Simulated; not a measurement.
Silicon, its oxide and volatile SiO: active and passive oxidation, oxide removal in vacuum and hydrogen: one step, computed by a small program.

Ideal gases, pure solids, standard pressure 1e5 Pa; N_Si = 49.9 atoms/nm^3, N_ox = 22.1 SiO2/nm^3, masses SiO 44.085 u and O2 31.998 u.

Problem. SiO pressure over Si and SiO2. At the Si/SiO2 contact p_eq(SiO) = 1e5 Pa x exp[-(dH - T dS)/(2 R T)]. Free evaporation: flux = alpha p_eq/sqrt(2 pi M k_B T); two SiO remove one SiO2, so the oxide thins at flux/(2 N_ox).

Inputs (values chosen for the exercise, modelled on the Si-O-H system):
```
quantity                               value       unit
dH of Si + SiO2 -> 2 SiO(g)            684.9     kJ/mol
dS of Si + SiO2 -> 2 SiO(g)              341  J/(mol K)
temperature T                           1210          K
oxide thickness d                        2.2         nm
evaporation coefficient alpha of SiO  0.0067          -
```

Constants: R = 8.314462618 J/(mol K); u = 1.6605390666e-27 kg; k_B = 1.380649e-23 J/K.

Give: p_eq(SiO); evaporation flux; thinning rate; time to remove the oxide in vacuum.

Solution.

p_eq(SiO) = 0.1327 Pa

evaporation flux = 10.14 1/(nm^2 s)

thinning rate = 0.2295 nm/s

time to remove the oxide in vacuum = 9.588 s

p_eq rises a decade for each 82 K. Caution: real oxides go by voids that nucleate and spread, which takes longer than uniform thinning.

Run time: the run behind this took 0.01 s of wall time on one thread of Intel Xeon at 2.3 GHz. The host was shared, so the time is rough.
